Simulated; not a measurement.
Inside a calculation. Model: p-channel MOS with a buried SiGe layer: buried and surface channels.

Computed by a small program: `OMP_NUM_THREADS=1 python calculate.py 2042040 2042041 out.jsonl`, one thread of a shared Intel Xeon 2.30GHz, about 0.02 s for the whole run. Printed values are rounded.

Gate, insulator, undoped silicon cap (tc), undoped SiGe layer (tw), n-type body with full ionisation. One permittivity for all semiconductor layers. u is the upward band bending at the top of the SiGe layer, where the buried holes p2 sit as a sheet; the surface holes p1 sit at the insulator. Each sheet is one two-dimensional band: p = D Vt ln(1 + exp(eta)), D = m m0 q/(pi hbar^2). E0 = Eg - Vt ln(Nc/Nd) is the height of the Fermi level above the valence edge in the neutral body. Cox = eps0 eox/tox.

Inputs (values chosen for the exercise); band and dielectric values close to those of silicon: temperature T = 300 K; band gap Eg = 1.11 eV; relative permittivity eps_r = 11.9; conduction-band density of states at T Nc = 2.84e19 cm^-3; relative permittivity of the gate insulator (close to aluminium oxide) eox = 8.84; insulator thickness tox = 13 nm; donor density of the body below the channel Nd = 1.5e18 cm^-3; flat-band voltage Vfb = 0.17 V; germanium fraction of the buried layer x = 0.46; valence-band offset per unit of x kv = 0.72 eV; silicon cap thickness tc = 5.7 nm; thickness of the SiGe layer tw = 7.4 nm; density-of-states mass of holes at the surface m1 = 0.55 m0; density-of-states mass of holes in the SiGe m2 = 0.27 m0; hole mobility at the surface u1 = 70 cm^2/(V s); hole mobility in the SiGe u2 = 370 cm^2/(V s); quantisation energy, taken equal in both channels Eq = 0.03 eV; gate voltage Vg = -1.69 V.

Constants: q = 1.602176634e-19 C, kB = 1.380649e-23 J/K, hbar = 1.054571817e-34 J s, m0 = 9.1093837015e-31 kg, Vt = kB T/q, eps0 = 8.8541878128e-14 F/cm where lengths are in cm. Results are converted to the units shown.

Range of the model: Fixed quantisation energies and sheet charges are rough: real levels rise with the field, and thin caps let the two channels merge.

## Starting value

u = 0.67 V.

u at the start = 0.67 V

## Iteration 1: new u

Depletion below the SiGe: u - Vt = q Nd W^2/(2 eps0 eps_r) + q Nd W tw/(eps0 eps_r); N_dep = Nd W; eta2 = (u + kv x - Eq - E0)/Vt; us = u + q (N_dep + p2) tc/(eps0 eps_r); eta1 = (us - Eq - E0)/Vt; Vg = Vfb - us - q (N_dep + p1 + p2)/Cox. Newton step u(new) = u - (Vg(u) - Vg)/s, s = dVg/du by central differences over 1e-6 V.

W = 17.4914 nm
N_dep = 2.62370e12 cm^-2
p2 = 2.46468e11 cm^-2
us = 0.918770 V
p1 = 2.15618e10 cm^-2
Vg(u) = -1.51827 V
s = -5.60497
u after iteration 1 = 0.700638 V

## Iteration 2: new u

As before.

W = 18.0253 nm
N_dep = 2.70379e12 cm^-2
p2 = 7.39155e11 cm^-2
us = 0.999053 V
p1 = 4.63566e11 cm^-2
Vg(u) = -1.86859 V
s = -26.4893
u after iteration 2 = 0.693896 V

## Iteration 3: new u

As before.

W = 17.9087 nm
N_dep = 2.68631e12 cm^-2
p2 = 5.85282e11 cm^-2
us = 0.977459 V
p1 = 2.05529e11 cm^-2
Vg(u) = -1.73274 V
s = -15.3976
u after iteration 3 = 0.691120 V

## Course of the iteration

Stop when the step is below 1e-10 V, or after 40 iterations.

Course of the iteration:
```
iteration  u before the step (V)   step (V)
1                           0.67     0.0306
2                       0.700638   -6.74e-3
3                       0.693896   -2.78e-3
4                       0.691120   -2.81e-4
5                       0.690839   -2.35e-6
6                       0.690837  -1.61e-10
7                       0.690837    < 1e-14
```

Converged in 7 iterations.

## Hole sheets and mean mobility

converged u = 0.690837 V

Depletion below the SiGe: u - Vt = q Nd W^2/(2 eps0 eps_r) + q Nd W tw/(eps0 eps_r); N_dep = Nd W; eta2 = (u + kv x - Eq - E0)/Vt; us = u + q (N_dep + p2) tc/(eps0 eps_r); eta1 = (us - Eq - E0)/Vt; Vg = Vfb - us - q (N_dep + p1 + p2)/Cox. Share p2/(p1 + p2); mean mobility (u1 p1 + u2 p2)/(p1 + p2); field in the cap q (N_dep + p2)/(eps0 eps_r).

p2 = 5.25496e11 cm^-2
p1 = 1.46226e11 cm^-2
share in the SiGe = 78.2312 %
mean mobility = 304.694 cm^2/(V s)
field in the cap = 0.487177 MV/cm
drop across the cap = 0.277691 V

The drop across the cap is 0.838 of the offset kv x = 0.331 eV, so the surface is the shallower well for holes.
